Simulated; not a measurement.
Transient enhanced diffusion after implantation: plus-n interstitials, dissolving clusters and loss to the surface. Changing the anneal (peak) temperature T. Computed by a small Python program. Command: `OMP_NUM_THREADS=1 python calculate.py 3004034 3004035 out.jsonl ted sweep`. One thread of a shared host (Intel(R) Xeon(R) Processor @ 2.30GHz), about 0.01 s of CPU time with the checks.

The implant leaves n Q interstitials in clusters at depth R_p. While clusters last they hold the free interstitials at a supersaturation S = C_I/C_I*; interstitials drain to the surface, and the part f_I of the dopant diffusion that uses interstitials speeds up in proportion to S.

Inputs (values chosen for the exercise, modelled on phosphorus in silicon):

| quantity | value | unit |
|---|---|---|
| dopant prefactor D0 | 4.98 | cm^2/s |
| dopant activation energy E | 3.66 | eV |
| interstitial share f_I of the diffusion | 1 | - |
| prefactor of D_I C_I* | 1.6e+26 | 1/(cm s) |
| activation energy of D_I C_I* | 4.94 | eV |
| prefactor S0 of the supersaturation | 5.6e-05 | - |
| energy E_S of the supersaturation | 1.5 | eV |
| implant dose Q | 1.2e+14 | 1/cm^2 |
| interstitials kept per ion n | 1 | - |
| depth of the damage R_p | 8.5 | nm |
| surface recombination length L_s | 27 | nm |
| starting width of the dopant profile sigma_0 | 16 | nm |
| hold time t | 28 | s |

Anneal: isothermal.

Constants: k_B = 8.617333262e-05 eV/K.

Method:
- D* = D0 exp(-E/(k_B T)); D_I C_I* = P0 exp(-E_I/(k_B T)); S = 1 + S0 exp(E_S/(k_B T)); flux to the surface J = D_I C_I* (S - 1)/(R_p + L_s); D/D* = f_I S + (1 - f_I)/S, taking vacancies as depleted to 1/S. 1 nm = 1e-7 cm.
- Temperatures in kelvin are T(C) + 273.15.
- Isothermal: T is constant for the time t. Integrate dN/dt = -J while N > 0 from N = n Q, and d(Dt)/dt = D* (D/D*) while N > 0, D* afterwards; sigma^2 = sigma_0^2 + 2 (Dt).

One run for each value:

| anneal (peak) temperature T (C) | budget (Dt) with the transient (cm^2) | budget without it (cm^2) | final width sigma (nm) | share of interstitials left |
|---|---|---|---|---|
| 700 | 5.0867e-14 | 1.5484e-17 | 16.315 | 0.99910 |
| 750 | 1.7918e-13 | 1.3066e-16 | 17.083 | 0.99331 |
| 800 | 5.6154e-13 | 9.0390e-16 | 19.191 | 0.95879 |
| 850 | 1.5911e-12 | 5.2638e-15 | 23.963 | 0.78415 |
| 900 | 4.1317e-12 | 2.6379e-14 | 32.899 | 0.01818 |
| 950 | 2.6078e-12 | 1.1588e-13 | 27.885 | 0.00000 |
| 1000 | 1.9999e-12 | 4.5315e-13 | 25.612 | 0.00000 |
| 1050 | 2.5938e-12 | 1.5985e-12 | 27.835 | 0.00000 |
| 1100 | 5.8058e-12 | 5.1445e-12 | 37.645 | 0.00000 |

Over the rows, budget (Dt) with the transient (cm^2) lies between 5.09e-14 and 5.81e-12 without a single trend; budget without it (cm^2) rises from 1.55e-17 to 5.14e-12; final width sigma (nm) lies between 16.3 and 37.6 without a single trend. The ratio of the budgets falls from 3290 to 1.13. The budget passes a maximum: below it the clusters outlast the anneal, above it they are gone sooner and at a higher T, where each interstitial moves the dopant less (E is below E_I); at the highest T the equilibrium part takes over and the budget can rise again.

Caution (all rows): a constant S is a simplification: real clusters ripen, so S falls during the anneal; extrinsic diffusion, dopant clustering and the effect of the surface on the dopant profile are ignored.

Extremes, crossings and ranges named in words are read from the listed rows.
